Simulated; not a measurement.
From one set of inputs to another, one input at a time: competing polymorphs of an oxide film: bulk, surface, grain-boundary, dopant and field terms. Computed by a small Python program. Command: `OMP_NUM_THREADS=1 python calculate.py 3009717 3009718 out.jsonl polymorph ladder`. One thread of a shared host (Intel(R) Xeon(R) Processor @ 2.30GHz), about 0.01 s of CPU time with the checks.

Phases: monoclinic m (reference), polar orthorhombic o, tetragonal t. Free energies per formula unit (f.u.); 1 J/m^2 x angstrom^3/nm = 6.241509 meV.

The inputs printed are set A. Inputs not listed in the table keep their values of set A, so the rows need not describe a real material.

Inputs (values chosen for the exercise, of the order of those of hafnia and zirconia):

| quantity | value | unit |
|---|---|---|
| energy of the polar phase o over m | 80.2 | meV/f.u. |
| energy of the tetragonal phase t over m | 138 | meV/f.u. |
| entropy of o over m | 0.004 | meV/(f.u. K) |
| entropy of t over m | 0.068 | meV/(f.u. K) |
| surface energy of m | 2.98 | J/m^2 |
| surface energy of o | 2.36 | J/m^2 |
| surface energy of t | 2.18 | J/m^2 |
| grain-boundary energy over surface energy | 0.49 | - |
| volume per formula unit Omega | 32.9 | angstrom^3 |
| film thickness h | 16 | nm |
| grain radius R | 14 | nm |
| temperature T | 1100 | K |
| dopant content x | 1.6 | % |
| shift of o per % of dopant | -5.7 | meV/f.u. |
| shift of t per % of dopant | -15 | meV/f.u. |
| width sigma of ln R | 0.55 | - |
| interlayer thickness (SiO2) | 0.62 | nm |

Geometry: columnar grains in a film.

permittivities of m, o, t: 21  25  35

Method:
- Bulk term b = H - T S + (shift) x, zero for m. The undoped bulk turns from m to t at T = H_t/S_t.
- Area per volume: A = 2/h + f_b/R (two free faces; the side wall 2/R is shared by two grains and carries f_b gamma); G = b + gamma Omega A.
- With G = b + gamma Omega A (b the bulk free energy per formula unit, A the area per volume), two phases i, j cross at A_ij = (b_j - b_i)/(Omega (gamma_i - gamma_j)); o has a window only if A_mo < A_ot.
- Grain radii are log-normal by volume with median R and width sigma; the share with A above A* is that with radius below R*, R* = f_b/(A* - 2/h) (all grains if A* <= 2/h), share = (1/2) erfc[-ln(R*/R)/(sqrt 2 sigma)]. Effective permittivity of a layer of thickness h built of such grains, taken in parallel: sum of share x eps; EOT = interlayer + 3.9 h/eps.

Each row keeps all changes above it:

| input moved | from | to | A_mo (1/nm) | G(o) - G(m) (meV/f.u.) | effective permittivity |
|---|---|---|---|---|---|
| set A | - | - | 0.52374 | 46.310 | 21.226 |
| dopant content x (%) | 1.6 | 4.7 | 0.38495 | 28.640 | 35.000 |
| surface energy of o (J/m^2) | 2.36 | 2.64 | 0.70197 | 37.839 | 35.000 |
| temperature T (K) | 1100 | 300 | 0.74781 | 41.039 | 21.038 |
| film thickness h (nm) | 16 | 25 | 0.74781 | 44.181 | 21.009 |
| surface energy of t (J/m^2) | 2.18 | 2.44 | 0.74781 | 44.181 | 21.000 |
| entropy of t over m (meV/(f.u. K)) | 0.068 | 0.059 | 0.74781 | 44.181 | 21.000 |
| energy of the tetragonal phase t over m (meV/f.u.) | 138 | 90.9 | 0.74781 | 44.181 | 35.000 |

Which inputs carry the difference?

A_mo goes from 0.524 to 0.748, a factor 1.43 in all. The largest single move comes from surface energy of o (a factor 1.82), and dopant content x works against it (a factor 0.735). G(o) - G(m) goes from 46.3 to 44.2, a factor 0.954 in all. The largest single move comes from dopant content x (a factor 0.618), and surface energy of o works against it (a factor 1.32). Effective permittivity goes from 21.2 to 35.0, a factor 1.65 in all. The largest single move comes from energy of the tetragonal phase t over m (a factor 1.67), and temperature T works against it (a factor 0.601). The single moves hold for this order of the switches; the total does not depend on the order.

Caution (all rows): this is an equilibrium ranking; real films often keep the phase that nucleates first on cooling from t.

Extremes, crossings and ranges named in words are read from the listed rows.
